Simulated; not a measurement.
Silicon, its oxide and volatile SiO: active and passive oxidation, oxide removal in vacuum and hydrogen: one step, computed by a small program.

Ideal gases, pure solids, standard pressure 1e5 Pa; N_Si = 49.9 atoms/nm^3, N_ox = 22.1 SiO2/nm^3, masses SiO 44.085 u and O2 31.998 u.

Task: Active or passive. At the Si/SiO2 contact p_eq(SiO) = 1e5 Pa x exp[-(dH - T dS)/(2 R T)]. Wagner's model: across one boundary layer the oxidant flows in and SiO out, Si + H2O -> SiO + H2, so p_SiO(surface) = p_ox/ratio of diffusivities. Oxide forms when this reaches p_eq: p_c = [D(SiO)/D(ox)] p_eq. D = D0 (T/273)^1.75 (1e5/p); etch rate when active = D p_ox/(delta k_B T N_Si). The oxidant pressure at the surface is taken as zero. p_ox = y p.

Inputs (values chosen for the exercise, modelled on the Si-O-H system):

| quantity | value | unit |
|---|---|---|
| dH of Si + SiO2 -> 2 SiO(g) | 691.5 | kJ/mol |
| dS of Si + SiO2 -> 2 SiO(g) | 330 | J/(mol K) |
| temperature T | 1050 | K |
| total pressure p | 1000 | Pa |
| oxidant fraction y | 16 | ppm |
| gas diffusivity of the oxidant at 273 K and 1e5 Pa | 0.75 | cm^2/s |
| diffusivity ratio D(SiO)/D(oxidant) | 0.62 | - |
| boundary layer delta | 1.9 | cm |

Ambient: H2O in hydrogen.

Constants: R = 8.314462618 J/(mol K); k_B = 1.380649e-23 J/K.

Give: oxidant pressure p_ox; critical pressure p_c; p_ox/p_c; etch rate at min(p_ox, p_c); temperature above which the surface stays bare.

Result:

oxidant pressure p_ox = 0.016 Pa

critical pressure p_c = 1.6261e-04 Pa

p_ox/p_c = 98.393

etch rate at min(p_ox, p_c) = 0.056239 nm/min

temperature above which the surface stays bare = 1187.6 K

Passive: oxide covers the surface; the rate given is the largest active one, reached just below p_c.
